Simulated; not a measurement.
# Capacitances from the charging energies

Question. A double dot with total capacitances C1, C2 and mutual capacitance Cm has EC1 = q^2 C2/(C1 C2 - Cm^2), EC2 = q^2 C1/(C1 C2 - Cm^2), ECm = q^2 Cm/(C1 C2 - Cm^2). Find C1, C2 and Cm.

Constants: q = 1.602176634e-19 C. Results are converted to the units shown.

EC1, EC2 and ECm (meV): 4.8664425  6.2613535  0.88918630

Answer. The capacitance matrix is q^2 times the inverse of the energy matrix.

C1 = 33.8 aF
C2 = 26.3 aF
Cm = 4.80 aF

Numbers from a small program (`OMP_NUM_THREADS=1 python calculate.py 2470102 2470103 out.jsonl`; about 0.01 s on one thread of a shared Intel Xeon 2.30GHz).
